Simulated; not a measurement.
Inside a calculation. Method: Pariser-Parr-Pople SCF with singles CI, for the molecule c1ccc[cH+]cc1 (SMILES; centres numbered as the heavy atoms are written). Computed by a small Python program that keeps every step. Settings: charge = 1, gamma = Ohno, start = huckel, damping = 0.3, iteration cap = 72, excitations kept = 4. Command: `OMP_NUM_THREADS=1 python calculate.py 28864 28865 out.jsonl` (the two numbers bound the seeds that draw the settings). One thread of a shared host (Intel(R) Xeon(R) Processor @ 2.60GHz), about 0.01 s of CPU time with the checks. Later iterations appear only in the table of the cycle.

## PPP integrals

Centres (angstrom, eV; a flat drawing with bonds scaled to 1.40 angstrom):
```
centre          x          y  core charge z          W   gamma_rr
1C       1.613000   0.000000              1  11.160000  11.130000
2C       1.006000   1.261000              1  11.160000  11.130000
3C      -0.359000   1.573000              1  11.160000  11.130000
4C      -1.454000   0.700000              1  11.160000  11.130000
5C      -1.454000  -0.700000              1  11.160000  11.130000
6C      -0.359000  -1.573000              1  11.160000  11.130000
7C       1.006000  -1.261000              1  11.160000  11.130000
```

Resonance integrals (eV):
```
i  j       beta
1  2  -2.390000
2  3  -2.390000
3  4  -2.390000
4  5  -2.390000
5  6  -2.390000
6  7  -2.390000
7  1  -2.390000
```

Ohno: gamma = 14.399645/sqrt(R^2 + a^2), a = 2 x 14.399645/(gamma_rr + gamma_ss); H_rr = -W_r - sum_(s != r) z_s gamma_rs; H_rs = beta for bonds.

repulsion gamma_rs (eV), order 1C, 2C, 3C, 4C, 5C, 6C, 7C:
```
[[11.130000, 7.555349, 5.079327, 4.233299, 4.233299, 5.079327, 7.555349],
 [7.555349, 11.130000, 7.553271, 5.078313, 4.233184, 4.233612, 5.080158],
 [5.079327, 7.553271, 11.130000, 7.552663, 5.078555, 4.233148, 4.233612],
 [4.233299, 5.078313, 7.552663, 11.130000, 7.553862, 5.078555, 4.233184],
 [4.233299, 4.233184, 5.078555, 7.553862, 11.130000, 7.552663, 5.078313],
 [5.079327, 4.233612, 4.233148, 5.078555, 7.552663, 11.130000, 7.553271],
 [7.555349, 5.080158, 4.233612, 4.233184, 5.078313, 7.553271, 11.130000]]
```

core matrix H (eV), order 1C, 2C, 3C, 4C, 5C, 6C, 7C:
```
[[-44.895950, -2.390000, 0.000000, 0.000000, 0.000000, 0.000000, -2.390000],
 [-2.390000, -44.893886, -2.390000, 0.000000, 0.000000, 0.000000, 0.000000],
 [0.000000, -2.390000, -44.890576, -2.390000, 0.000000, 0.000000, 0.000000],
 [0.000000, 0.000000, -2.390000, -44.889877, -2.390000, 0.000000, 0.000000],
 [0.000000, 0.000000, 0.000000, -2.390000, -44.889877, -2.390000, 0.000000],
 [0.000000, 0.000000, 0.000000, 0.000000, -2.390000, -44.890576, -2.390000],
 [-2.390000, 0.000000, 0.000000, 0.000000, 0.000000, -2.390000, -44.893886]]
```

## Starting guess

pi electrons, sum of z_r less the charge = 6

Orbitals of the Hueckel matrix of the beta values.

P at the start, order 1C, 2C, 3C, 4C, 5C, 6C, 7C:
```
[[0.857143, 0.641994, 0.158559, -0.229125, -0.229125, 0.158559, 0.641994],
 [0.641994, 0.857143, 0.641994, 0.158559, -0.229125, -0.229125, 0.158559],
 [0.158559, 0.641994, 0.857143, 0.641994, 0.158559, -0.229125, -0.229125],
 [-0.229125, 0.158559, 0.641994, 0.857143, 0.641994, 0.158559, -0.229125],
 [-0.229125, -0.229125, 0.158559, 0.641994, 0.857143, 0.641994, 0.158559],
 [0.158559, -0.229125, -0.229125, 0.158559, 0.641994, 0.857143, 0.641994],
 [0.641994, 0.158559, -0.229125, -0.229125, 0.158559, 0.641994, 0.857143]]
```

## Iteration 1: Fock matrix

F_rr = H_rr + P_rr gamma_rr / 2 + sum_(s != r) P_ss gamma_rs; F_rs = H_rs - P_rs gamma_rs / 2; E = tr P (H + F) / 2 + core repulsion sum_(r<s) z_r z_s gamma_rs.

F (eV), order 1C, 2C, 3C, 4C, 5C, 6C, 7C:
```
[[-11.209421, -4.815245, -0.402688, 0.484978, 0.484978, -0.402688, -4.815245],
 [-4.815245, -11.209127, -4.814578, -0.402607, 0.484964, 0.485013, -0.402754],
 [-0.402688, -4.814578, -11.208654, -4.814383, -0.402627, 0.484960, 0.485013],
 [0.484978, -0.402607, -4.814383, -11.208554, -4.814768, -0.402627, 0.484964],
 [0.484978, 0.484964, -0.402627, -4.814768, -11.208554, -4.814383, -0.402607],
 [-0.402688, 0.485013, 0.484960, -0.402627, -4.814383, -11.208654, -4.814578],
 [-4.815245, -0.402754, 0.485013, 0.484964, -0.402607, -4.814578, -11.209127]]
```

pi energy = -83.843137 eV

## Iteration 1: orbitals and new P

Diagonalise F (the basis is taken as orthonormal) and form P = 2 sum c c over the lowest orbitals; 0.3 of the old P is kept.

orbital energies (eV): [-20.673700, -17.907867, -17.907052, -7.735850, -7.735720, -3.251001, -3.250900]

P after iteration 1, order 1C, 2C, 3C, 4C, 5C, 6C, 7C:
```
[[0.857172, 0.642003, 0.158551, -0.229114, -0.229114, 0.158551, 0.642003],
 [0.642003, 0.857157, 0.641990, 0.158563, -0.229113, -0.229146, 0.158537],
 [0.158551, 0.641990, 0.857123, 0.641983, 0.158576, -0.229129, -0.229146],
 [-0.229114, 0.158563, 0.641983, 0.857134, 0.642007, 0.158576, -0.229113],
 [-0.229114, -0.229113, 0.158576, 0.642007, 0.857134, 0.641983, 0.158563],
 [0.158551, -0.229146, -0.229129, 0.158576, 0.641983, 0.857123, 0.641990],
 [0.642003, 0.158537, -0.229146, -0.229113, 0.158563, 0.641990, 0.857157]]
```

## Iteration 2: Fock matrix

As before.

F (eV), order 1C, 2C, 3C, 4C, 5C, 6C, 7C:
```
[[-11.209323, -4.815280, -0.402666, 0.484954, 0.484954, -0.402666, -4.815280],
 [-4.815280, -11.209070, -4.814561, -0.402615, 0.484938, 0.485059, -0.402695],
 [-0.402666, -4.814561, -11.208647, -4.814341, -0.402669, 0.484969, 0.485059],
 [0.484954, -0.402615, -4.814341, -11.208666, -4.814815, -0.402669, 0.484938],
 [0.484954, 0.484938, -0.402669, -4.814815, -11.208666, -4.814341, -0.402615],
 [-0.402666, 0.485059, 0.484969, -0.402669, -4.814341, -11.208647, -4.814561],
 [-4.815280, -0.402695, 0.485059, 0.484938, -0.402615, -4.814561, -11.209070]]
```

pi energy = -83.843137 eV

## Iteration 2: orbitals and new P

As before.

orbital energies (eV): [-20.673700, -17.907881, -17.907038, -7.735856, -7.735714, -3.251091, -3.250810]

P after iteration 2, order 1C, 2C, 3C, 4C, 5C, 6C, 7C:
```
[[0.857183, 0.642008, 0.158549, -0.229107, -0.229107, 0.158549, 0.642008],
 [0.642008, 0.857163, 0.641988, 0.158563, -0.229107, -0.229156, 0.158527],
 [0.158549, 0.641988, 0.857113, 0.641977, 0.158582, -0.229135, -0.229156],
 [-0.229107, 0.158563, 0.641977, 0.857133, 0.642016, 0.158582, -0.229107],
 [-0.229107, -0.229107, 0.158582, 0.642016, 0.857133, 0.641977, 0.158563],
 [0.158549, -0.229156, -0.229135, 0.158582, 0.641977, 0.857113, 0.641988],
 [0.642008, 0.158527, -0.229156, -0.229107, 0.158563, 0.641988, 0.857163]]
```

## Convergence

Stop when output and input P, before any damping, agree to 1e-7.

Course of the cycle:
```
iteration        E (eV)  largest |P(out) - P(in)|
1          -83.84313699                  4.23e-05
2          -83.84313704                  1.51e-05
3          -83.84313705                  9.23e-06
4          -83.84313706                  6.40e-06
5          -83.84313706                  4.46e-06
6          -83.84313706                  3.16e-06
7          -83.84313706                  2.27e-06
8          -83.84313706                  1.66e-06
9          -83.84313706                  1.23e-06
10         -83.84313706                  9.18e-07
11         -83.84313706                  6.94e-07
12         -83.84313706                  5.33e-07
13         -83.84313706                  4.23e-07
14         -83.84313706                  3.34e-07
15         -83.84313706                  2.62e-07
16         -83.84313706                  2.06e-07
17         -83.84313706                  1.61e-07
18         -83.84313706                  1.26e-07
19         -83.84313706                  9.84e-08
```

Converged in 19 iterations.

## Converged orbitals

Charges are z - P_rr.

orbital energies (eV): [-20.673700, -17.907900, -17.907019, -7.735871, -7.735699, -3.251137, -3.250763]

coefficients, order 1C, 2C, 3C, 4C, 5C, 6C, 7C:
```
[[0.378113, 0.534435, 0.000000, 0.534455, 0.000000, 0.000000, 0.534573],
 [0.378040, 0.333180, 0.417930, -0.118918, 0.521104, 0.231916, -0.481597],
 [0.377913, -0.119035, 0.521114, -0.481634, -0.231954, -0.417897, 0.333228],
 [0.377866, -0.481676, 0.231894, 0.333265, -0.417909, 0.521131, -0.118912],
 [0.377866, -0.481676, -0.231894, 0.333265, 0.417909, -0.521131, -0.118912],
 [0.377913, -0.119035, -0.521114, -0.481634, 0.231954, 0.417897, 0.333228],
 [0.378040, 0.333180, -0.417930, -0.118918, -0.521104, -0.231916, -0.481597]]
```

pi charges: [0.142820, 0.142823, 0.142905, 0.142862, 0.142862, 0.142905, 0.142823]

Within a degenerate level the vectors are fixed only up to a rotation; this is one choice.

## Singles CI, singlets

Over the 4 single excitations with the smallest orbital gaps: A = (e_a - e_i) delta + 2 (ia|jb) - (ij|ab), with (pq|rs) = sum c_mp c_mq gamma_mn c_nr c_ns. f = 2/3 w |mu|^2 in atomic units, mu = sqrt2 sum c_ia sum_m c_mi c_ma R_m.

singlet CI matrix (eV), order 3>4, 3>5, 2>4, 2>5:
```
[[5.566621, 0.000000, 0.000000, -1.241653],
 [0.000000, 5.566949, 1.242054, 0.000000],
 [0.000000, 1.242054, 5.567147, 0.000000],
 [-1.241653, 0.000000, 0.000000, 5.566928]]
```

singlet excitation energies (eV): [4.324994, 4.325122, 6.808428, 6.809102]

oscillator strengths: [0.000000, 0.000000, 1.550365, 1.550782]

## Singles CI, triplets

Over the 4 single excitations with the smallest orbital gaps: A = (e_a - e_i) delta - (ij|ab), with (pq|rs) = sum c_mp c_mq gamma_mn c_nr c_ns.

triplet CI matrix (eV), order 3>4, 3>5, 2>4, 2>5:
```
[[3.762182, 0.000000, 0.000000, 0.000004],
 [0.000000, 3.762575, 0.000004, 0.000000],
 [0.000000, 0.000004, 3.763277, 0.000000],
 [0.000004, 0.000000, 0.000000, 3.763185]]
```

triplet excitation energies (eV): [3.762182, 3.762575, 3.763185, 3.763277]
